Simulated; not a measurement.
Worked calculation: transient enhanced diffusion after implantation: plus-n interstitials, dissolving clusters and loss to the surface. Computed by a small Python program that keeps every step. Command: `OMP_NUM_THREADS=1 python calculate.py 3031570 3031571 out.jsonl ted walk`. One thread of a shared host (Intel(R) Xeon(R) Processor @ 2.30GHz), about 0.01 s of CPU time with the checks. Intermediate numbers are printed to about 5 digits and carried at full precision; extremes and crossings named in words are read from the listed rows.

The implant leaves n Q interstitials in clusters at depth R_p. While clusters last they hold the free interstitials at a supersaturation S = C_I/C_I*; interstitials drain to the surface, and the part f_I of the dopant diffusion that uses interstitials speeds up in proportion to S.

Inputs (values chosen for the exercise, modelled on boron in silicon):
```
quantity                                        value      unit
dopant prefactor D0                             0.903    cm^2/s
dopant activation energy E                        3.5        eV
interstitial share f_I of the diffusion             1         -
prefactor of D_I C_I*                         1.1e+26  1/(cm s)
activation energy of D_I C_I*                    4.98        eV
prefactor S0 of the supersaturation           0.00012         -
energy E_S of the supersaturation                1.74        eV
implant dose Q                                7.5e+13    1/cm^2
interstitials kept per ion n                        2         -
depth of the damage R_p                           7.4        nm
surface recombination length L_s                  2.6        nm
starting width of the dopant profile sigma_0        9        nm
anneal (peak) temperature T                      1025         C
hold time t                                       280         s
```

Anneal: isothermal.

Constants: k_B = 8.617333262e-05 eV/K.

## Rates at the anneal temperature

D* = D0 exp(-E/(k_B T)); D_I C_I* = P0 exp(-E_I/(k_B T)); S = 1 + S0 exp(E_S/(k_B T)); flux to the surface J = D_I C_I* (S - 1)/(R_p + L_s); D/D* = f_I S + (1 - f_I)/S, taking vacancies as depleted to 1/S. 1 nm = 1e-7 cm. Temperatures in kelvin are T(C) + 273.15.

equilibrium diffusivity D* = 2.3319e-14 cm^2/s

D_I C_I* = 5.1010e+06 1/(cm s)

supersaturation S = 683.88

flux J = 3.4833e+15 1/(cm^2 s)

enhancement D/D* = 683.88

## Duration and total effect at this temperature

The clusters last tau = n Q/J. If they dissolve fully at this T, the extra budget is (D/D* - 1) D* tau.

duration tau = 0.043062 s

extra budget if complete = 6.8574e-13 cm^2

For f_I S well above 1 this is f_I n Q (R_p + L_s) D*/(D_I C_I*) = 6.86e-13 cm^2, which does not depend on S.

## The anneal

Isothermal: T is constant for the time t. Integrate dN/dt = -J while N > 0 from N = n Q, and d(Dt)/dt = D* (D/D*) while N > 0, D* afterwards; sigma^2 = sigma_0^2 + 2 (Dt).

budget (Dt) with the transient = 7.2152e-12 cm^2

budget without it = 6.5294e-12 cm^2

share of interstitials left = 0

final width sigma = 39.039 nm

width without the transient = 37.241 nm

The clusters are gone before the end. The budget is 1.11 times the equilibrium one. Caution: a constant S is a simplification: real clusters ripen, so S falls during the anneal; extrinsic diffusion, dopant clustering and the effect of the surface on the dopant profile are ignored.

## Complete anneals at different temperatures

Each row is isothermal and lasts just tau = n Q/J; total budget D* (D/D*) tau, equilibrium part D* tau; sigma^2 = sigma_0^2 + 2 (Dt).

Removing all clusters:
```
T (C)           S     tau (s)  total budget (cm^2)  equilibrium part (cm^2)  sigma (nm)
700    1.2313e+05  6.8379e+02           5.6893e-11               4.6207e-16      107.05
750    4.4667e+04  1.0350e+02           2.4016e-11               5.3766e-16       69.89
800    1.7811e+04  1.8679e+01           1.0986e-11               6.1685e-16       47.73
850    7.7079e+03  3.9263e+00           5.3885e-12               6.9910e-16       34.04
900    3.5829e+03  9.4265e-01           2.8086e-12               7.8390e-16       25.35
950    1.7734e+03  2.5432e-01           1.5442e-12               8.7080e-16       19.74
1000   9.2781e+02  7.6049e-02           8.9012e-13               9.5938e-16       16.09
1050   5.0999e+02  2.4913e-02           5.3511e-13               1.0493e-15       13.71
1100   2.9300e+02  8.8525e-03           3.3405e-13               1.1401e-15       12.16
```

tau falls by a factor 77000 from the first row to the last, with an activation energy near E_I - E_S = 3.24 eV. The total budget goes from 5.69e-11 to 3.34e-13 cm^2: a hotter anneal gives less diffusion, as D*/(D_I C_I*) falls with an energy E_I - E = 1.48 eV. This is why damage is removed hot and fast.

Checks made by the program: budget against direct integration (relative difference below 1e-10).
